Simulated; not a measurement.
# Ellingham lines: oxide stability, oxygen pressures, gas ratios and reactions at interfaces, step by step

A worked calculation. Computed by a small Python program that keeps every step. Command: `OMP_NUM_THREADS=1 python calculate.py 3024545 3024546 out.jsonl elling walk`. One thread of a shared host (Intel(R) Xeon(R) Processor @ 2.30GHz), about 0.01 s of CPU time with the checks. Intermediate numbers are printed to about 5 digits and carried at full precision; extremes and crossings named in words are read from the listed rows.

dG = dH - T dS with constant dH and dS, pure solids at unit activity unless said otherwise, pressures in bar. The gas reaction is 2 CO + O2 -> 2 CO2. Melting, changes of phase, lower oxides and carbides, which would bend or add lines, are left out.

Inputs (values chosen for the exercise, modelled on Cr2O3 (oxide 1) and NiO (oxide 2)):
```
quantity                                        value       unit
dH of oxide 1                                  -743.3  kJ/mol O2
dS of oxide 1                                    -169  J/(mol K)
dH of oxide 2                                  -470.9  kJ/mol O2
dS of oxide 2                                    -176  J/(mol K)
dH of the gas reaction                           -565  kJ/mol O2
dS of the gas reaction                           -174  J/(mol K)
metal atoms per O2 in oxide 1, n             1.333333          -
activity of metal 1 in an alloy                0.0016          -
temperature T                                     850          K
gas ratio supplied, reducing over oxidising       8.8          -
dH of 2 C + O2 -> 2 CO                           -223  kJ/mol O2
dS of 2 C + O2 -> 2 CO                            175  J/(mol K)
```

Reactions per mole of O2: 4/3 Cr + O2 -> oxide 1; 2 Ni + O2 -> oxide 2. Gas buffer: CO/CO2.

Constants: R = 8.314462618 J/(mol K).

## Free energies and dissociation pressures

dG = dH - T dS; metal and oxide coexist at log10 p(O2) = dG/(R T ln 10).

dG of oxide 1 = -599.65 kJ/mol O2

dG of oxide 2 = -321.3 kJ/mol O2

log10 p(O2) of oxide 1 = -36.849

log10 p(O2) of oxide 2 = -19.744

Oxide 1 lies lower, so its metal takes oxygen from the other oxide.

## Displacement at an interface

Metal 2 + oxide 1 -> metal 1 + oxide 2 has dG_x = dG_2 - dG_1 per mole of O2 moved. With metal 1 dissolved at activity a the reaction gains n R T ln a; it is at equilibrium for log10 a* = -dG_x/(n R T ln 10). The lines cross at T_x = (dH_2 - dH_1)/(dS_2 - dS_1).

dG_x, pure metals = 278.35 kJ/mol O2

dG_x at the activity a = 217.69 kJ/mol O2

log10 a* = -12.829

Crossing temperature T_x: none between 300 and 2500 K

Oxide 1 is stable against metal 2, which can dissolve metal 1 only up to the activity 10^-12.8. Compounds of the two metals and mixed oxides are left out and can change the verdict.

## The gas buffer

log10 p(O2) of the gas = dG_gas/(R T ln 10) - 2 log10(ratio); an oxide is in equilibrium with the ratio log10 r* = (dG_gas - dG_oxide)/(2 R T ln 10).

dG of the gas reaction = -417.1 kJ/mol O2

log10 p(O2) of the gas = -27.520

log10 r* of oxide 1 = 5.6090

log10 r* of oxide 2 = -2.9435

The gas oxidises metal 1 and keeps metal 2 clean: selective oxidation. The window for selective oxidation is 8.55 decades of the ratio wide. Caution: at 1 bar of CO this gas lies below the carbon line and would drop soot, so the ratio cannot be held.

## Temperature at which the supplied gas reduces oxide 1; reduction by carbon

With r* the gas ratio in equilibrium with oxide 1 (a higher ratio reduces it), r* = ratio at T_r = (dH_gas - dH_1)/(dS_gas - dS_1 + 2 R ln ratio), given only if between 300 and 2500 K. Carbon reduces oxide 1 at 1 bar of CO above T_C = (dH_C - dH_1)/(dS_C - dS_1); log10 p(CO) at T = (dG_1 - dG_C)/(2 R T ln 10).

T_r: none between 300 and 2500 K

T_C = 1512.5 K

log10 p(CO) = -7.0024

The CO line falls with T because the reaction makes gas, while oxide lines rise, so they cross. Pumping CO down to 1e-6 bar lowers T_C to 907 K.

## The diagram

dG = dH - T dS for each reaction; the gas line is dG_gas - 2 R T ln(ratio), that is R T ln p(O2) of the supplied gas; the ratio in equilibrium with an oxide is log10 r* = (dG_gas - dG_oxide)/(2 R T ln 10).

Lines (kJ/mol O2):
```
T (K)  oxide 1  oxide 2  supplied gas  log10 r* 1  log10 r* 2
500    -658.80   -382.9       -496.08      9.4438     -4.9674
650    -633.45   -356.5       -475.41      7.2946     -3.8331
800    -608.10   -330.1       -454.73      5.9514     -3.1242
950    -582.75   -303.7       -434.06      5.0323     -2.6392
1100   -557.40   -277.3       -413.38      4.3639     -2.2864
1250   -532.05   -250.9       -392.70      3.8559     -2.0183
1400   -506.70   -224.5       -372.03      3.4567     -1.8077
1600   -472.90   -189.3       -344.46      3.0410     -1.5882
```

Oxide 1 is stable in the supplied gas at all these T. Oxide 2 is reduced in the supplied gas at all these T. The gap of log10 r* between the oxides goes from 14.4 to 4.6 decades: it is the difference in dG over 2 R T ln 10. Caution: where the gas line lies below dH_C - T dS_C, the line of 2 C + O2 -> 2 CO, as it does in the colder rows at least, a gas at 1 bar of CO would drop soot.

Checks made by the program: the equilibrium ratio against the equilibrium constant of the reduction (relative difference below 1e-10).
